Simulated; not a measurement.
Gas equilibrium in the Si-H-Cl system over solid silicon: deposition, etching and selectivity: one step, computed by a small program.

Ideal gas over pure silicon; species H2, HCl, SiCl4, SiHCl3, SiH2Cl2, SiCl2; Cl2 and SiH4 are negligible. Pressures in bar.

Question. Equilibrium constants. K_i = exp[-(dH_i - T dS_i)/(R T)]. Eliminating Cl2 with HCl, a species SiH_a Cl_c has p = K_i K_HCl^(-c) p(HCl)^c p(H2)^((a - c)/2) =: Q_i p(HCl)^c p(H2)^((a - c)/2).

Inputs (values chosen for the exercise, modelled on the Si-H-Cl system): temperature T = 1130 K.

Silicon source: SiH2Cl2.

dH of formation from Si, H2, Cl2 (kJ/mol): HCl -94.58, SiCl4 -663.4, SiHCl3 -495.6, SiH2Cl2 -324.6, SiCl2 -170.8

dS of formation (J/(mol K)): HCl 6.16, SiCl4 -125, SiHCl3 -102, SiH2Cl2 -93.9, SiCl2 36.4

Constants: R = 8.314462618 J/(mol K).

Give: log10 K_i; log10 Q_i.

Answer.

log10 K_i: HCl 4.694, SiCl4 24.136, SiHCl3 17.581, SiH2Cl2 10.100, SiCl2 9.796

log10 Q_i: SiCl4 5.3614, SiHCl3 3.5000, SiH2Cl2 0.7124, SiCl2 0.4091

Time and hardware: the run behind this needed 0.14 s (wall time) on one thread of Intel Xeon at 2.3 GHz. The host was shared with other jobs, which can slow a run.
